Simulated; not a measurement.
Worked calculation: MOS capacitor with interface traps: C-V stretch-out, conductance peak and subthreshold swing. Computed by a small Python program that keeps every step. Command: `OMP_NUM_THREADS=1 python calculate.py 3006320 3006321 out.jsonl mostraps walk`. One thread of a shared host (Intel(R) Xeon(R) Processor @ 2.30GHz), about 0.01 s of CPU time with the checks. Intermediate numbers are printed to about 6 digits and carried at full precision; extremes and crossings named in words are read from the listed rows.

Energies at the interface are counted from the valence band. psi > 0 means bending towards depletion, so the surface potential is -psi. Boltzmann statistics, full ionisation, no quantum confinement. Traps are neutral when filled up to E_n, with a sharp (zero-temperature) occupation.

Inputs (values chosen for the exercise, modelled on 4H-SiC, with an insulator like Al2O3):
```
quantity,value,unit
gap E_g,3.2,eV
electron mass m_e,0.405,m_0
valleys M_c,3,-
hole mass m_h,2.02,m_0
dielectric constant eps_s,9.54,-
doping N,6e+15,cm^-3
insulator constant eps_ox,9.12,-
insulator thickness t_ox,54,nm
work-function difference phi_ms,0.52,V
fixed charge N_f,6.5e+11,cm^-2
trap density D_0,9.8e+11,cm^-2 eV^-1
neutrality level E_n,1.02,eV
capture cross-section sigma,2e-15,cm^2
band bending towards depletion psi,0.75,V
temperature T,300,K
```

Substrate: n-type. Trap spectrum: flat.

Constants: m_0 = 9.1093837015e-31 kg; k_B = 1.380649e-23 J/K; h = 6.62607015e-34 J s; k_B = 8.617333262e-05 eV/K; eps_0 = 8.8541878128e-12 F/m; e = 1.602176634e-19 C.

## Substrate and insulator

N_c = 2 M_c (2 pi m_e k_B T/h^2)^(3/2) and N_v = 2 (2 pi m_h k_B T/h^2)^(3/2), masses in units of m_0. n_i = sqrt(N_c N_v) exp(-E_g/2 k_B T); E_F = E_g - k_B T ln(N_c/N); phi_B = (k_B T/e) ln(N/n_i); L_D = sqrt(eps_s eps_0 k_B T/(e^2 N)); C_ox = eps_ox eps_0/t_ox.

k_B T = 0.0258520 eV

n_i = 4.94220e-08 cm^-3

bulk E_F = 2.99108 eV

phi_B = 1.37412 V

Debye length L_D = 47.6612 nm

C_ox = 0.149537 microF/cm^2

effective density of states of the majority band = 1.94033e+19 cm^-3

## Charges at the given band bending

With u = psi/k_B T and r = (n_i/N)^2: F = sqrt(exp(-u) + u - 1 + r (exp(u) - u - 1)); Q_s = +sign(u) sqrt(2) eps_s eps_0 (k_B T/e) F/L_D; C_s = (eps_s eps_0/(sqrt(2) L_D)) |1 - exp(-u) + r (exp(u) - 1)|/F; at high frequency, below strong inversion, the terms in r are dropped. D(E) = D_0. E_F at the interface is E_s = E_F - psi; Q_it = -e int from E_n to E_s of D(E) dE; C_it = e D(E_s) (per volt); V_G = phi_ms - psi - (Q_s + Q_it + e N_f)/C_ox.

E_s = 2.24108 eV

Q_s = 0.0342932 microC/cm^2

C_s = 0.0236783 microF/cm^2

C_s at high frequency = 0.0236783 microF/cm^2

D(E_s) = 9.80e+11 cm^-2 eV^-1

Q_it = -0.191726 microC/cm^2

C_it = 0.157013 microF/cm^2

gate voltage V_G = 0.126372 V

The traps hold negative charge because E_s lies above E_n. Caution: traps deeper than about 24 k_B T and minority carriers reach equilibrium slowly or not at all, so the charges here are limits for very slow sweeps.

## Capacitances, high-low extraction and swing

C_LF = [1/C_ox + 1/(C_s + C_it)]^-1; C_HF = [1/C_ox + 1/C_s(HF)]^-1; high-low estimate D = [(1/C_LF - 1/C_ox)^-1 - (1/C_HF - 1/C_ox)^-1]/e; stretch-out |dV_G/d psi| = 1 + (C_s + C_it)/C_ox; swing factor at this bending (the subthreshold swing when psi lies between phi_B and 2 phi_B) S = ln(10) (k_B T/e)(1 + (C_s(HF) + C_it)/C_ox).

C_LF = 0.0818225 microF/cm^2

C_HF = 0.0204415 microF/cm^2

high-low estimate of D = 9.80000e+11 cm^-2 eV^-1

stretch-out = 2.20834

swing factor S = 131.454 mV/decade

The traps add 62.50 mV/decade to the swing, whose thermal limit is 59.5; psi is below phi_B, so S is not yet the subthreshold swing of a transistor.

## Conductance peak

v = sqrt(3 k_B T/m) with the majority mass; surface density n_s = N exp(-psi/k_B T); tau = 1/(sigma v n_s); for a continuum of levels G_p/omega = C_it ln(1 + omega^2 tau^2)/(2 omega tau), which peaks at omega tau = 1.98, the frequency 1.98/(2 pi tau); potential fluctuations are left out.

v = 1.83523e+07 cm/s

n_s = 1509.06 cm^-3

trap time constant = 18054.0 s

peak frequency = 1.74547e-05 Hz

peak of G_p/omega = 0.0631776 microF/cm^2

The peak lies below 100 Hz: these traps are too slow for the usual window and need a higher temperature.

## The C-V curve with and without traps

C/C_ox = 1/(1 + C_ox/(C_s + C_it)) at low frequency; without traps C_it = Q_it = 0; the high-frequency column uses C_s(HF) alone.

Along the curve:
```
psi (V),E_s (eV),V_G (V),"V_G, no traps (V)",C_LF/C_ox,"C_LF/C_ox, no traps",C_HF/C_ox,D (cm^-2 eV^-1)
-0.0646,3.05568,2.15321,0.01576,0.808750,0.760695,0.760695,9.80e+11
0.0129,2.97818,1.85263,-0.20344,0.673265,0.502633,0.502633,9.80e+11
0.2400,2.75108,1.27649,-0.54114,0.572858,0.225496,0.225496,9.80e+11
0.4670,2.52408,0.75686,-0.82242,0.556121,0.168656,0.168656,9.80e+11
0.6930,2.29808,0.25243,-1.08954,0.548525,0.141608,0.141608,9.80e+11
0.9200,2.07108,-0.24763,-1.35125,0.543898,0.124725,0.124725,9.80e+11
1.1500,1.84108,-0.75003,-1.61215,0.540669,0.112757,0.112757,9.80e+11
1.3700,1.62108,-1.22774,-1.85887,0.538366,0.104121,0.104121,9.80e+11
1.6000,1.39108,-1.72491,-2.11454,0.536477,0.096981,0.096981,9.80e+11
```

The same range of bending takes 3.878 V with traps and 2.130 V without: a stretch-out of 82.0 %. The minimum of C_LF/C_ox among these rows rises from 0.097 to 0.536. Fixed charge shifts both curves rigidly by -0.696 V, while the shift from trap charge keeps one sign here and varies with the bending. Caution: with a gap of more than 50 k_B T deep traps and minority carriers reach equilibrium slowly or not at all, so this curve is a limit for very slow sweeps.

Checks made by the program: C_s against a finite difference of Q_s (relative difference below 1e-10); C_it against a finite difference of Q_it (relative difference below 1e-10).
